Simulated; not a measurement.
Image-sensor pixel with a pinned photodiode, signal and noise: one step of the calculation.

A buried n layer between a heavily doped p+ surface layer and a p layer is emptied into a floating diffusion, read through a source follower with correlated double sampling (reset noise cancelled). One-dimensional abrupt junctions; no blooming, lag or crosstalk.

Task. Pinning voltage and diode capacity. With k = 1 + Nn/Np, the two depletion regions meet at depth x = a sqrt(k)/(1 + sqrt(k)) from the p+ side; pinning voltage Vp = q Nn x^2/(2 eps0 eps_r) - Vb. Electrons in the diode at zero bias: Nn A [a - x0 (1 + 1/sqrt(k))], x0 = sqrt(2 eps0 eps_r Vb/(q Nn)).

Parameters, values chosen for the exercise; material values close to those of silicon: relative permittivity of the semiconductor eps_r = 11.7; photodiode area A = 0.34 um^2; doping of the buried n layer Nn = 1.4e17 cm^-3; thickness of that layer a = 130 nm; doping of the p layer below Np = 4.3e15 cm^-3; built-in voltage Vb = 0.8 V.

Constants: q = 1.602176634e-19 C, eps0 = 8.8541878128e-14 F/cm where lengths are in cm. Results are converted to the units shown.

Give: k; x; Vp; diode capacity.

Result.

k = 33.558
x = 110.86 nm
Vp = 0.53059 V
diode capacity = 1389.9 electrons

A small program, about 0.01 s, one thread, Intel Xeon 2.30GHz (shared host): `OMP_NUM_THREADS=1 python calculate.py 2630108 2630109 out.jsonl`
